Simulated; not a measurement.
# Worked calculation: p-channel MOS with a buried SiGe layer: buried and surface channels

Computed by a small program: `OMP_NUM_THREADS=1 python calculate.py 2042164 2042165 out.jsonl`, one thread of a shared Intel Xeon 2.30GHz, about 0.02 s for the whole run. Printed values are rounded.

Gate, insulator, undoped silicon cap (tc), undoped SiGe layer (tw), n-type body with full ionisation. One permittivity for all semiconductor layers. u is the upward band bending at the top of the SiGe layer, where the buried holes p2 sit as a sheet; the surface holes p1 sit at the insulator. Each sheet is one two-dimensional band: p = D Vt ln(1 + exp(eta)), D = m m0 q/(pi hbar^2). E0 = Eg - Vt ln(Nc/Nd) is the height of the Fermi level above the valence edge in the neutral body. Cox = eps0 eox/tox.

Inputs (values chosen for the exercise); band and dielectric values close to those of silicon: temperature T = 200 K; band gap Eg = 1.11 eV; relative permittivity eps_r = 11.6; conduction-band density of states at T Nc = 1.51e19 cm^-3; relative permittivity of the gate insulator (close to aluminium oxide) eox = 9.06; insulator thickness tox = 7.9 nm; donor density of the body below the channel Nd = 6.3e17 cm^-3; flat-band voltage Vfb = 0.77 V; germanium fraction of the buried layer x = 0.54; valence-band offset per unit of x kv = 0.73 eV; silicon cap thickness tc = 4.8 nm; thickness of the SiGe layer tw = 3.1 nm; density-of-states mass of holes at the surface m1 = 0.49 m0; density-of-states mass of holes in the SiGe m2 = 0.31 m0; hole mobility at the surface u1 = 90 cm^2/(V s); hole mobility in the SiGe u2 = 140 cm^2/(V s); quantisation energy, taken equal in both channels Eq = 0.03 eV; gate voltage Vg = -0.64 V.

Constants: q = 1.602176634e-19 C, kB = 1.380649e-23 J/K, hbar = 1.054571817e-34 J s, m0 = 9.1093837015e-31 kg, Vt = kB T/q, eps0 = 8.8541878128e-14 F/cm where lengths are in cm. Results are converted to the units shown.

Range of the model: Fixed quantisation energies and sheet charges are rough: real levels rise with the field, and thin caps let the two channels merge.

## Starting value

u = 0.66 V.

u at the start = 0.66 V

## Iteration 1: new u

Depletion below the SiGe: u - Vt = q Nd W^2/(2 eps0 eps_r) + q Nd W tw/(eps0 eps_r); N_dep = Nd W; eta2 = (u + kv x - Eq - E0)/Vt; us = u + q (N_dep + p2) tc/(eps0 eps_r); eta1 = (us - Eq - E0)/Vt; Vg = Vfb - us - q (N_dep + p1 + p2)/Cox. Newton step u(new) = u - (Vg(u) - Vg)/s, s = dVg/du by central differences over 1e-6 V.

W = 33.2002 nm
N_dep = 2.09161e12 cm^-2
p2 = 3.40912e11 cm^-2
us = 0.842138 V
p1 = 2.63847e6 cm^-2
Vg(u) = -0.455950 V
s = -5.67882
u after iteration 1 = 0.692410 V

## Iteration 2: new u

As before.

W = 34.0976 nm
N_dep = 2.14815e12 cm^-2
p2 = 1.63677e12 cm^-2
us = 0.975811 V
p1 = 6.15702e9 cm^-2
Vg(u) = -0.803979 V
s = -17.4067
u after iteration 2 = 0.682989 V

## Iteration 3: new u

As before.

W = 33.8390 nm
N_dep = 2.13186e12 cm^-2
p2 = 1.08555e12 cm^-2
us = 0.923897 V
p1 = 3.03086e8 cm^-2
Vg(u) = -0.661598 V
s = -13.0216
u after iteration 3 = 0.681331 V

## Course of the iteration

Stop when the step is below 1e-10 V, or after 40 iterations.

Course of the iteration:
```
iteration,u before the step (V),step (V)
1,0.66,0.0324
2,0.692410,-9.42e-3
3,0.682989,-1.66e-3
4,0.681331,-4.62e-5
5,0.681285,-3.51e-8
6,0.681285,-2.02e-14
```

Converged in 6 iterations.

## Hole sheets and mean mobility

converged u = 0.681285 V

Depletion below the SiGe: u - Vt = q Nd W^2/(2 eps0 eps_r) + q Nd W tw/(eps0 eps_r); N_dep = Nd W; eta2 = (u + kv x - Eq - E0)/Vt; us = u + q (N_dep + p2) tc/(eps0 eps_r); eta1 = (us - Eq - E0)/Vt; Vg = Vfb - us - q (N_dep + p1 + p2)/Cox. Share p2/(p1 + p2); mean mobility (u1 p1 + u2 p2)/(p1 + p2); field in the cap q (N_dep + p2)/(eps0 eps_r).

p2 = 1.00309e12 cm^-2
p1 = 1.89423e8 cm^-2
share in the SiGe = 99.9811 %
mean mobility = 139.991 cm^2/(V s)
field in the cap = 0.488566 MV/cm
drop across the cap = 0.234512 V

The drop across the cap is 0.595 of the offset kv x = 0.394 eV, so the surface is the shallower well for holes.
